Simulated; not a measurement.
# From duration tau back to implant dose Q

Model: transient enhanced diffusion after implantation: plus-n interstitials, dissolving clusters and loss to the surface. Computed by a small Python program. Command: `OMP_NUM_THREADS=1 python calculate.py 3021681 3021682 out.jsonl ted inv`. One thread of a shared host (Intel(R) Xeon(R) Processor @ 2.30GHz), about 0.01 s of CPU time with the checks.

The implant leaves n Q interstitials in clusters at depth R_p. While clusters last they hold the free interstitials at a supersaturation S = C_I/C_I*; interstitials drain to the surface, and the part f_I of the dopant diffusion that uses interstitials speeds up in proportion to S.

Inputs (values chosen for the exercise, modelled on indium in silicon):
```
quantity                                   value      unit
dopant prefactor D0                        0.674    cm^2/s
dopant activation energy E                  3.63        eV
interstitial share f_I of the diffusion      0.8         -
prefactor of D_I C_I*                      1e+26  1/(cm s)
activation energy of D_I C_I*               4.94        eV
prefactor S0 of the supersaturation      0.00012         -
energy E_S of the supersaturation            1.6        eV
interstitials kept per ion n                   2         -
depth of the damage R_p                       23        nm
surface recombination length L_s              14        nm
anneal (peak) temperature T                  875         C
```

Anneal: isothermal.

Constants: k_B = 8.617333262e-05 eV/K.

Method:
- D* = D0 exp(-E/(k_B T)); D_I C_I* = P0 exp(-E_I/(k_B T)); S = 1 + S0 exp(E_S/(k_B T)); flux to the surface J = D_I C_I* (S - 1)/(R_p + L_s); D/D* = f_I S + (1 - f_I)/S, taking vacancies as depleted to 1/S. 1 nm = 1e-7 cm.
- Temperatures in kelvin are T(C) + 273.15.
- The clusters last tau = n Q/J. If they dissolve fully at this T, the extra budget is (D/D* - 1) D* tau.

Task: A run gave the result below. Find the implant dose Q, known to lie between 9.7e+12 and 2.1e+13 1/cm^2.

duration tau = 4.010444 s

Result:

Each step takes the trial c = (a f_b - b f_a)/(f_b - f_a), f being the result less the target and a, b, c the logarithms of the listed values; c replaces end b, the old b replaces a if the sign of f changed, and otherwise f_a is halved.

Scan of the range:
```
implant dose Q (1/cm^2)  duration tau (s)
9.70e+12                          2.73953
1.10e+13                          3.10668
1.25e+13                          3.53032
1.43e+13                          4.03869
1.62e+13                          4.57530
1.85e+13                          5.22487
2.10e+13                          5.93094
```

False position (Illinois rule, in the logarithm of the input) inside the bracket:
```
step        end a        end b        trial  duration tau (s)
1     1.25000e+13  1.43000e+13  1.41935e+13           4.00861
2     1.43000e+13  1.41935e+13  1.42000e+13           4.01044
3     1.43000e+13  1.42000e+13  1.42000e+13           4.01045
4     1.42000e+13  1.42000e+13  1.42000e+13           4.01044
```

Duration tau rises at every point of a 13-point scan of the range (every second point is shown), so one value fits; it is bracketed by 1.25e13 and 1.43e13. The scan shows a pure power law with exponent 1.000, so scaling from any one row also gives the answer directly. Answer: implant dose Q = 1.420e13 1/cm^2.
